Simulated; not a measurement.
Sublimation growth of silicon carbide: vapour species, transport through an inert gas, growth rate and heat balance: one step, computed by a small program.

One-dimensional transport from source to seed; both surfaces are in equilibrium with SiC and carbon. Silicon is in excess in the vapour, so the carbon flux sets the growth. Molar volume of SiC 12.47 cm^3/mol; masses 28.09, 68.18 and 52.11 g/mol for Si, Si2C and SiC2.

Task: Vapour at seed and source. log10(p_i/Pa) = A_i - B_i/T. Si/C = (p_Si + 2 p_Si2C + p_SiC2)/(p_Si2C + 2 p_SiC2); the carbon carried is p_Si2C + 2 p_SiC2.

Inputs (values chosen for the exercise, of the order of those over SiC in contact with graphite):
```
quantity                      value  unit
A(Si)                         12.83     -
B(Si)                         27520     K
A(Si2C)                        14.9     -
B(Si2C)                       34230     K
A(SiC2)                       15.08     -
B(SiC2)                       34110     K
seed temperature T             2460     K
source less seed temperature     36     K
inert gas pressure p            280    Pa
```

Give: pressures at the seed; pressures at the source; Si/C in the vapour at the seed; total at the source; ratio of carbon carried, source over seed.

Result:

pressures at the seed (Pa): Si 43.95, Si2C 9.67, SiC2 16.37

pressures at the source (Pa): Si 63.73, Si2C 15.35, SiC2 25.95

Si/C in the vapour at the seed = 1.878

total at the source = 105.0 Pa

ratio of carbon carried, source over seed = 1.585

Si is the main species at the seed. Caution: the vapour is not dilute in the inert gas, so convective (Stefan) flow, left out here, raises the flux.
